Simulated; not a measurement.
Crystal pulling from the melt: segregation, interface stability, heat balance and point-defect regime. Changing the pull rate V. Computed by a small Python program. Command: `OMP_NUM_THREADS=1 python calculate.py 3010940 3010941 out.jsonl pull sweep`. One thread of a shared host (Intel(R) Xeon(R) Processor @ 2.30GHz), about 0.03 s of CPU time with the checks.

A dilute solute; steady pulling with a flat interface unless it is found unstable.

Inputs (values chosen for the exercise, modelled on gallium in silicon):
```
quantity                         value          unit
equilibrium coefficient k0      0.0078             -
initial melt concentration C0  1.1e+20        1/cm^3
diffusivity in the melt D      0.00011        cm^2/s
kinematic viscosity nu          0.0032        cm^2/s
crystal rotation                    15           rpm
gradient in the melt G_L            20          K/cm
solid conductivity k_S            23.2       W/(m K)
melt conductivity k_L               61       W/(m K)
latent heat per volume L          4180        J/cm^3
melting point T_m                 1685             K
interface energy gamma            0.35         J/m^2
frozen fraction g                 0.78             -
critical ratio xi_c               0.15  mm^2/(min K)
```

Loss from the melt surface: none.

Constants: k_B = 1.380649e-23 J/K.

Method:
- delta = 1.61 D^(1/3) nu^(1/6) omega^(-1/2), omega = 2 pi rpm/60; k_eff = k0/[k0 + (1 - k0) exp(-V delta/D)] (Burton, Prim and Slichter); the melt at the interface is enriched by k_eff/k0.
- Axial profile: C_s = k_eff C0 (1 - g)^(k_eff - 1); bulk melt C_L = C_s/k_eff. Usable fraction: the g at which C_s has changed by 30 % from its first value (0.99 at most).
- k_S G_S = k_L G_L + L V; the largest rate for this G_S, with G_L = 0, is k_S G_S/L. Voronkov: the crystal grows vacancy-rich if V/G_S > xi_c and interstitial-rich if below; at fixed G_L the neutral rate solves V = xi_c G_S(V).
- Liquidus slope per concentration (van 't Hoff): |m| = k_B T_m^2 (1 - k0)/L. Solute gradient at the interface: G_C = (V/D) C_s (1 - k0)/k0. Constitutional supercooling sets in when |m| G_C > G_L. Critical C_s from the equality.
- Mullins-Sekerka for a thick solute layer: a ripple of wave number w grows if S(w) = -Gam w^2 - G* + |m| G_C (w* - V/D)/(w* - (1 - k0) V/D) > 0, Gam = gamma T_m/L, G* = (k_S G_S + k_L G_L)/(k_S + k_L), w* = V/(2D) + sqrt((V/(2D))^2 + w^2).
- The critical C_s is that at which the maximum of S over w is zero.

One run for each value; columns: (1) pull rate V (mm/min); (2) k_eff; (3) V/G_S (mm^2/(min K)); (4) critical C_s (1/cm^3); (5) critical C_s, Mullins-Sekerka (1/cm^3); (6) gradient in the solid G_S (K/cm):
```
(1)       (2)     (3)        (4)        (5)    (6)
0.10  0.00808  0.0180  1.115e+19  1.663e+19   55.6
0.15  0.00823  0.0263  7.435e+18  1.125e+19   57.1
0.23  0.00846  0.0387  4.849e+18  7.497e+18   59.5
0.36  0.00886  0.0568  3.098e+18  4.959e+18   63.4
0.55  0.00948  0.0796  2.028e+18  3.408e+18   69.1
0.84  0.01051  0.1080  1.328e+18  2.393e+18   77.8
1.30  0.01237  0.1419  8.579e+17  1.712e+18   91.6
2.00  0.01583  0.1776  5.576e+17  1.276e+18  112.6
3.00  0.02249  0.2103  3.717e+17  1.007e+18  142.7
```

Over the rows, k_eff rises from 0.00808 to 0.0225 (exponent d ln y / d ln x 0.044 between the first rows and 0.87 between the last); V/G_S (mm^2/(min K)) rises from 0.0180 to 0.210 (exponent d ln y / d ln x 0.93 between the first rows and 0.42 between the last); critical C_s (1/cm^3) falls from 1.12e19 to 3.72e17 (exponent d ln y / d ln x about -1.0 throughout). The exponent of critical C_s stays at -1: G_C is proportional to V. V/G_S grows more slowly than V because latent heat steepens G_S; its ceiling is k_S/L = 0.333 mm^2/(min K). It passes xi_c between 1.30 and 2.00 mm/min.

Caution (all rows): the onset wavelength exceeds the stirred boundary layer, so flow cuts off the solute field assumed in this theory.

Extremes, crossings and ranges named in words are read from the listed rows.
